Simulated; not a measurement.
Image-sensor pixel with a pinned photodiode, signal and noise: effect of the floating-diffusion capacitance.

A buried n layer between a heavily doped p+ surface layer and a p layer is emptied into a floating diffusion, read through a source follower with correlated double sampling (reset noise cancelled). One-dimensional abrupt junctions; no blooming, lag or crosstalk.

With k = 1 + Nn/Np, the two depletion regions meet at depth x = a sqrt(k)/(1 + sqrt(k)) from the p+ side; pinning voltage Vp = q Nn x^2/(2 eps0 eps_r) - Vb. Electrons in the diode at zero bias: Nn A [a - x0 (1 + 1/sqrt(k))], x0 = sqrt(2 eps0 eps_r Vb/(q Nn)). Floating-diffusion limit Cf dV/q; full well FW is the smaller of the two; conversion gain CG = q As/Cf; read noise in electrons vn/CG. QE = (1 - Rf)[exp(-al x1) - exp(-al x2)]. ni = sqrt(Nc Nv) exp(-Eg/(2 Vt)), Eg in volts; dark rates ni Wd A/tg (generation) and Jd ni^2 A (diffusion). Signal S = QE Ph; variance = S + dark rate x ti + (vn/CG)^2 + (pr S)^2; SNR = 20 log10(S/noise); dynamic range 20 log10(FW/noise at S = 0).

Parameters, values chosen for the exercise; material values close to those of silicon: temperature T = 300 K; band gap Eg = 1.13 eV; relative permittivity of the semiconductor eps_r = 11.5; conduction-band density of states at T Nc = 2.86e19 cm^-3; valence-band density of states at T Nv = 2.69e19 cm^-3; photodiode area A = 2.9 um^2; doping of the buried n layer Nn = 4.5e16 cm^-3; thickness of that layer a = 450 nm; doping of the p layer below Np = 1.8e16 cm^-3; built-in voltage Vb = 0.8 V; usable swing of the floating diffusion dV = 0.8 V; source-follower gain As = 0.89; read noise at the output vn = 240 uV; absorption coefficient (light near 940 nm) al = 0.018 1/um; optical loss before the silicon Rf = 0.1; dead layer x1 = 0.11 um; depth of collection x2 = 2.5 um; generation lifetime tg = 0.0045 s; depleted depth Wd = 0.7 um; diffusion dark flux per ni^2 Jd = 8.1e6 x 1e-20 cm^4/s; gain non-uniformity pr = 1 %; exposure ti = 1 ms; photons on the photodiode per exposure Ph = 1900.

Constants: q = 1.602176634e-19 C, kB = 1.380649e-23 J/K, Vt = kB T/q, eps0 = 8.8541878128e-14 F/cm where lengths are in cm. Results are converted to the units shown.

The same in every row: Vp (V) = 2.2446; QE = 0.037822; dark rate (electrons/s) = 4.2221.

Results:

| Cf (fF) | FW (electrons) | read noise (electrons) | SNR (dB) | dynamic range (dB) |
|---|---|---|---|---|
| 0.25 | 1248.3 | 0.42078 | 18.523 | 69.343 |
| 0.67 | 3345.4 | 1.1277 | 18.458 | 69.431 |
| 1.1 | 5492.5 | 1.8514 | 18.333 | 69.440 |
| 1.8 | 8987.8 | 3.0296 | 18.015 | 69.443 |
| 3 | 14980 | 5.0493 | 17.223 | 69.445 |
| 4.9 | 24467 | 8.2472 | 15.656 | 69.445 |
| 8 | 28622 | 13.465 | 13.087 | 66.550 |

Estimate the missing row, Cf = 0.41 fF.

Computed row:

| Cf (fF) | FW (electrons) | read noise (electrons) | SNR (dB) | dynamic range (dB) |
|---|---|---|---|---|
| 0.41 | 2047.2 | 0.69007 | 18.505 | 69.407 |

With this row back in the table: As Cf goes from 0.25 to 8 fF, the SNR falls from 18.5 to 13.1 dB and the dynamic range goes from 69.3 through a maximum of 69.4 (at Cf = 3 and 4.9 fF among the rows listed) to 66.5 dB. FW rises from 1250 to 28600 electrons and the read noise rises from 0.421 to 13.5 electrons. While the floating diffusion limits FW both scale with Cf, so the dynamic range changes only through the dark shot noise, 0.065 electrons, which weighs less as the read noise grows; the diode takes over at Cf = 5.73 fF, beyond which only the noise grows. In every row Vp passes 2 V, too high to empty the diode fully into a floating diffusion at usual supplies.

A small program, `OMP_NUM_THREADS=1 python calculate.py 2630032 2630033 out.jsonl`; Intel Xeon 2.30GHz, shared host, one thread, about 0.01 s.
